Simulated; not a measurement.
Inside a calculation. Model: Schottky barrier with interface states (Cowley-Sze model), image lowering and contact resistance. Computed by a small Python program that keeps every step. Command: `OMP_NUM_THREADS=1 python calculate.py 3024190 3024191 out.jsonl pinning walk`. One thread of a shared host (Intel(R) Xeon(R) Processor @ 2.30GHz), about 0.01 s of CPU time with the checks. Intermediate numbers are printed to about 5 digits and carried at full precision; extremes and crossings named in words are read from the listed rows.

An n-type semiconductor under a metal. The barrier lies between the Schottky-Mott limit phi_M - chi and the Bardeen limit E_g - E_n, E_n being the neutrality level of the interface states; the space-charge term of the full Cowley-Sze expression is left out.

Inputs (values chosen for the exercise, with gap, mass and screening modelled on ZnSe):
```
quantity                                       value         unit
gap E_g                                         2.68           eV
electron affinity chi                           3.98           eV
metal work function phi_M                       4.62           eV
neutrality level E_n above the valence band    0.537           eV
interface-state density D                    6.3e+13  cm^-2 eV^-1
dipole layer thickness delta                    0.37           nm
dipole layer constant eps_i                        1            -
dielectric constant eps_s                       9.18            -
electron mass m_e                              0.155          m_0
valleys M_c                                        1            -
donor density N                              4.3e+15        cm^-3
temperature T                                    350            K
reverse bias V_r                                0.63            V
```

Pinning factor from: interface states.

Constants: e = 1.602176634e-19 C; eps_0 = 8.8541878128e-12 F/m; k_B = 8.617333262e-05 eV/K; m_0 = 9.1093837015e-31 kg; k_B = 1.380649e-23 J/K; h = 6.62607015e-34 J s; hbar = 1.054571817e-34 J s.

## Pinning factor and barrier

S = 1/(1 + e^2 D delta/(eps_i eps_0)); for D per eV, e^2 D is the number e x D in SI units, with 1 cm^-2 = 1e4 m^-2. phi_B = S (phi_M - chi) + (1 - S)(E_g - E_n); the hole barrier is E_g - phi_B.

pinning factor S = 0.19165

Schottky-Mott barrier = 0.64 eV

Bardeen barrier = 2.143 eV

barrier phi_B = 1.8550 eV

hole barrier = 0.82504 eV

The contact is partly pinned.

## Depletion layer and image lowering under reverse bias

N_c = 2 M_c (2 pi m_e k_B T/h^2)^(3/2); xi = E_c - E_F solves N = N_c F_1/2(-xi/k_B T) (bisection; full ionisation). F_1/2(eta) = (2/sqrt(pi)) int_0^infinity sqrt(x)/(1 + exp(x - eta)) dx, by the trapezoid rule in t = sqrt(x) with step 0.02 up to t = 12 (for eta < -12 by exp(eta) - exp(2 eta)/2^(3/2)). V_bi = phi_B - xi; W = sqrt(2 eps_s eps_0 (V_bi + V_r - k_B T/e)/(e N)); field at the metal E_m = e N W/(eps_s eps_0); image lowering sqrt(e E_m/(4 pi eps_s eps_0)).

N_c = 1.9297e+18 cm^-3

xi = 0.18415 eV

built-in voltage V_bi = 1.6708 V

depletion width W = 731.97 nm

field E_m = 62042 V/cm

image lowering = 0.031196 eV

## Thermionic current

A* = 4 pi e m_e M_c k_B^2/h^3 (a simple valley count); J_s = A* T^2 exp(-phi/k_B T). J_0 uses phi_B; the reverse current uses phi_B less the image lowering, times 1 - exp(-V_r/k_B T).

Richardson constant A* = 18.627 A cm^-2 K^-2

J_0 = 4.4470e-21 A/cm^2

thermionic reverse current = 1.2510e-20 A/cm^2

Image lowering raises the reverse current by a factor 2.81. Caution: so small an emission current is nominal: generation, tunnelling and edge leakage set the real one.

## Tunnelling scale and contact resistivity

E_00 = (e hbar/2) sqrt(N/(m_e eps_s eps_0)), E_0 = E_00 coth(E_00/k_B T); scaling form of the contact resistivity rho_c = (k_B/(e A* T)) exp(phi_B/E_0), which is the thermionic result when E_00 << k_B T and keeps only the leading exponential of tunnelling when E_00 >> k_B T; image lowering is left out of it.

E_00 = 0.0010206 eV

E_00/k_B T = 0.033840

E_0 = 0.030172 eV

contact resistivity rho_c = 6.6249e+18 ohm cm^2

With the usual bounds 0.5 and 5 on E_00/k_B T the regime is thermionic emission; so large a rho_c means a blocking contact.

## Choosing the metal

The formulas are those given above.

Against work function:
```
phi_M (eV)  Schottky-Mott (eV)  phi_B (eV)  J_0 (A/cm^2)  rho_c (ohm cm^2)
3.98                      0.00      1.7323    2.5953e-19        1.1369e+17
4.21                      0.23      1.7764    6.0185e-20        4.8999e+17
4.44                      0.46      1.8205    1.3957e-20        2.1118e+18
4.67                      0.69      1.8645    3.2366e-21        9.1014e+18
4.89                      0.91      1.9067    7.9980e-22        3.6811e+19
5.12                      1.14      1.9508    1.8547e-22        1.5865e+20
5.35                      1.37      1.9949    4.3011e-23        6.8375e+20
5.58                      1.60      2.0389    9.9742e-24        2.9469e+21
```

A span of 1.60 eV in work function moves the barrier by 0.307 eV (slope S = 0.192) and rho_c by 4.4 decades. The barrier equals its Schottky-Mott value only at phi_M = chi + E_g - E_n = 6.12 eV, where the interface states are neutral (beyond the work function of any metal).

## Doping the contact

Regimes: thermionic below E_00/k_B T = 0.5, field emission above 5.

Against doping:
```
N (cm^-3)  1e10/sqrt(N)  E_00/k_B T  rho_c (ohm cm^2)                     regime
1.00e+16     1.0000e+02  5.1606e-02        6.4223e+18        thermionic emission
1.00e+17     3.1623e+01  1.6319e-01        3.9515e+18        thermionic emission
1.00e+18     1.0000e+01  5.1606e-01        4.8782e+16  thermionic-field emission
3.00e+18     5.7735e+00  8.9384e-01        2.7286e+13  thermionic-field emission
1.00e+19     3.1623e+00  1.6319e+00        1.9178e+07  thermionic-field emission
3.00e+19     1.8257e+00  2.8266e+00        3.1975e+01  thermionic-field emission
1.00e+20     1.0000e+00  5.1606e+00        1.9798e-03             field emission
3.00e+20     5.7735e-01  8.9384e+00        1.2865e-05             field emission
1.00e+21     3.1623e-01  1.6319e+01        5.7266e-07             field emission
```

Over the thermionic rows rho_c changes by a factor 1.6 only, and then it falls fast, by 25.0 decades in all; in field emission ln rho_c is linear in 1/sqrt(N). It stays above 1e-7 ohm cm^2 at every listed doping.

Checks made by the program: charge in the layer against the field (relative difference below 1e-10).
